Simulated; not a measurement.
Worked calculation: Ellingham lines: oxide stability, oxygen pressures, gas ratios and reactions at interfaces. Computed by a small Python program that keeps every step. Command: `OMP_NUM_THREADS=1 python calculate.py 3005868 3005869 out.jsonl elling walk`. One thread of a shared host (Intel(R) Xeon(R) Processor @ 2.30GHz), about 0.01 s of CPU time with the checks. Intermediate numbers are printed to about 6 digits and carried at full precision; extremes and crossings named in words are read from the listed rows.

dG = dH - T dS with constant dH and dS, pure solids at unit activity unless said otherwise, pressures in bar. The gas reaction is 2 H2 + O2 -> 2 H2O. Melting, changes of phase, lower oxides and carbides, which would bend or add lines, are left out.

Inputs (values chosen for the exercise, modelled on HfO2 (oxide 1) and SiO2 (oxide 2)): dH of oxide 1 = -1144 kJ/mol O2; dS of oxide 1 = -191 J/(mol K); dH of oxide 2 = -906 kJ/mol O2; dS of oxide 2 = -177 J/(mol K); dH of the gas reaction = -492 kJ/mol O2; dS of the gas reaction = -110 J/(mol K); metal atoms per O2 in oxide 1, n = 1; activity of metal 1 in an alloy = 0.041; temperature T = 650 K; gas ratio supplied, reducing over oxidising = 4000; dH of 2 C + O2 -> 2 CO = -223 kJ/mol O2; dS of 2 C + O2 -> 2 CO = 175 J/(mol K).

Reactions per mole of O2: Hf + O2 -> oxide 1; Si + O2 -> oxide 2. Gas buffer: H2/H2O.

Constants: R = 8.314462618 J/(mol K).

## Free energies and dissociation pressures

dG = dH - T dS; metal and oxide coexist at log10 p(O2) = dG/(R T ln 10).

dG of oxide 1 = -1019.85 kJ/mol O2

dG of oxide 2 = -790.95 kJ/mol O2

log10 p(O2) of oxide 1 = -81.9545

log10 p(O2) of oxide 2 = -63.5603

Oxide 1 lies lower, so its metal takes oxygen from the other oxide. Such pressures are far below any vacuum and are set only by buffers.

## Displacement at an interface

Metal 2 + oxide 1 -> metal 1 + oxide 2 has dG_x = dG_2 - dG_1 per mole of O2 moved. With metal 1 dissolved at activity a the reaction gains n R T ln a; it is at equilibrium for log10 a* = -dG_x/(n R T ln 10). The lines cross at T_x = (dH_2 - dH_1)/(dS_2 - dS_1).

dG_x, pure metals = 228.9 kJ/mol O2

dG_x at the activity a = 211.637 kJ/mol O2

log10 a* = -18.3943

Crossing temperature T_x: none between 300 and 2500 K

Oxide 1 is stable against metal 2, which can dissolve metal 1 only up to the activity 10^-18.4. Compounds of the two metals and mixed oxides are left out and can change the verdict.

## The gas buffer

log10 p(O2) of the gas = dG_gas/(R T ln 10) - 2 log10(ratio); an oxide is in equilibrium with the ratio log10 r* = (dG_gas - dG_oxide)/(2 R T ln 10).

dG of the gas reaction = -420.5 kJ/mol O2

log10 p(O2) of the gas = -40.9953

log10 r* of oxide 1 = 24.0817

log10 r* of oxide 2 = 14.8846

The gas oxidises both metals. The window for selective oxidation is 9.20 decades of the ratio wide.

## Temperature at which the supplied gas reduces oxide 1; reduction by carbon

With r* the gas ratio in equilibrium with oxide 1 (a higher ratio reduces it), r* = ratio at T_r = (dH_gas - dH_1)/(dS_gas - dS_1 + 2 R ln ratio), given only if between 300 and 2500 K. Carbon reduces oxide 1 at 1 bar of CO above T_C = (dH_C - dH_1)/(dS_C - dS_1); log10 p(CO) at T = (dG_1 - dG_C)/(2 R T ln 10).

T_r: none between 300 and 2500 K

T_C = 2516.39 K

log10 p(CO) = -27.4468

The CO line falls with T because the reaction makes gas, while oxide lines rise, so they cross. Pumping CO down to 1e-6 bar lowers T_C to 1546 K. Caution: T_C lies far above the range where constant dH and dS hold.

## The diagram

dG = dH - T dS for each reaction; the gas line is dG_gas - 2 R T ln(ratio), that is R T ln p(O2) of the supplied gas; the ratio in equilibrium with an oxide is log10 r* = (dG_gas - dG_oxide)/(2 R T ln 10).

Lines (kJ/mol O2):
```
T (K)   oxide 1  oxide 2  supplied gas  log10 r* 1  log10 r* 2
500    -1048.50  -817.50      -505.961     31.9409     19.8749
650    -1019.85  -790.95      -510.149     24.0817     14.8846
800     -991.20  -764.40      -514.337     19.1697     11.7656
950     -962.55  -737.85      -518.525     15.8089      9.6316
1100    -933.90  -711.30      -522.713     13.3647      8.0796
1250    -905.25  -684.75      -526.901     11.5071      6.9001
1400    -876.60  -658.20      -531.090     10.0475      5.9733
1600    -838.40  -622.80      -536.674      8.5271      5.0079
```

Oxide 1 is stable in the supplied gas at all these T. Oxide 2 is stable in the supplied gas at all these T. The gap of log10 r* between the oxides goes from 12.1 to 3.5 decades: it is the difference in dG over 2 R T ln 10.

Checks made by the program: the equilibrium ratio against the equilibrium constant of the reduction (relative difference below 1e-10).
